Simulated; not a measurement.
Changing the interface-state density D: Schottky barrier with interface states (Cowley-Sze model), image lowering and contact resistance. Computed by a small Python program. Command: `OMP_NUM_THREADS=1 python calculate.py 3002597 3002598 out.jsonl pinning sweep`. One thread of a shared host (Intel(R) Xeon(R) Processor @ 2.30GHz), about 0.01 s of CPU time with the checks.

An n-type semiconductor under a metal. The barrier lies between the Schottky-Mott limit phi_M - chi and the Bardeen limit E_g - E_n, E_n being the neutrality level of the interface states; the space-charge term of the full Cowley-Sze expression is left out.

Inputs (values chosen for the exercise, with gap, mass and screening modelled on InP):

| quantity | value | unit |
|---|---|---|
| gap E_g | 1.36 | eV |
| electron affinity chi | 4.33 | eV |
| metal work function phi_M | 4.53 | eV |
| neutrality level E_n above the valence band | 0.628 | eV |
| dipole layer thickness delta | 0.54 | nm |
| dipole layer constant eps_i | 2 | - |
| dielectric constant eps_s | 12 | - |
| electron mass m_e | 0.0799 | m_0 |
| valleys M_c | 1 | - |
| donor density N | 7.5e+16 | cm^-3 |
| temperature T | 350 | K |
| reverse bias V_r | 2.2 | V |

Pinning factor from: interface states.

Constants: e = 1.602176634e-19 C; eps_0 = 8.8541878128e-12 F/m; k_B = 8.617333262e-05 eV/K; m_0 = 9.1093837015e-31 kg; k_B = 1.380649e-23 J/K; h = 6.62607015e-34 J s; hbar = 1.054571817e-34 J s.

Method:
- S = 1/(1 + e^2 D delta/(eps_i eps_0)); for D per eV, e^2 D is the number e x D in SI units, with 1 cm^-2 = 1e4 m^-2.
- phi_B = S (phi_M - chi) + (1 - S)(E_g - E_n); the hole barrier is E_g - phi_B.
- N_c = 2 M_c (2 pi m_e k_B T/h^2)^(3/2); xi = E_c - E_F solves N = N_c F_1/2(-xi/k_B T) (bisection; full ionisation).
- F_1/2(eta) = (2/sqrt(pi)) int_0^infinity sqrt(x)/(1 + exp(x - eta)) dx, by the trapezoid rule in t = sqrt(x) with step 0.02 up to t = 12 (for eta < -12 by exp(eta) - exp(2 eta)/2^(3/2)).
- V_bi = phi_B - xi; W = sqrt(2 eps_s eps_0 (V_bi + V_r - k_B T/e)/(e N)); field at the metal E_m = e N W/(eps_s eps_0); image lowering sqrt(e E_m/(4 pi eps_s eps_0)).
- A* = 4 pi e m_e M_c k_B^2/h^3 (a simple valley count); J_s = A* T^2 exp(-phi/k_B T).
- J_0 uses phi_B; the reverse current uses phi_B less the image lowering, times 1 - exp(-V_r/k_B T).
- E_00 = (e hbar/2) sqrt(N/(m_e eps_s eps_0)), E_0 = E_00 coth(E_00/k_B T); scaling form of the contact resistivity rho_c = (k_B/(e A* T)) exp(phi_B/E_0), which is the thermionic result when E_00 << k_B T and keeps only the leading exponential of tunnelling when E_00 >> k_B T; image lowering is left out of it.

One run for each value:

| interface-state density D (cm^-2 eV^-1) | pinning factor S | barrier phi_B (eV) | J_0 (A/cm^2) | contact resistivity rho_c (ohm cm^2) |
|---|---|---|---|---|
| 1.00e+11 | 0.99514 | 0.20259 | 1.4235e+03 | 1.9842e-05 |
| 3.00e+11 | 0.98555 | 0.20768 | 1.2022e+03 | 2.3457e-05 |
| 1.00e+12 | 0.95342 | 0.22478 | 6.8200e+02 | 4.1120e-05 |
| 3.00e+12 | 0.87217 | 0.26801 | 1.6269e+02 | 1.6998e-04 |
| 1.00e+13 | 0.67179 | 0.37461 | 4.7462e+00 | 5.6288e-03 |
| 3.00e+13 | 0.40556 | 0.51624 | 4.3347e-02 | 5.8870e-01 |
| 1.00e+14 | 0.16990 | 0.64161 | 6.7873e-04 | 3.6102e+01 |
| 3.00e+14 | 0.06387 | 0.69802 | 1.0457e-04 | 2.3008e+02 |
| 1.00e+15 | 0.02006 | 0.72133 | 4.8284e-05 | 4.9455e+02 |

What does the table show?

Over the rows, pinning factor S falls from 0.995 to 0.0201 (exponent d ln y / d ln x -0.0088 between the first rows and -0.96 between the last); barrier phi_B (eV) rises from 0.203 to 0.721 (exponent d ln y / d ln x 0.023 between the first rows and 0.027 between the last); J_0 (A/cm^2) falls from 1420 to 4.83e-5 (exponent d ln y / d ln x -0.15 between the first rows and -0.64 between the last).
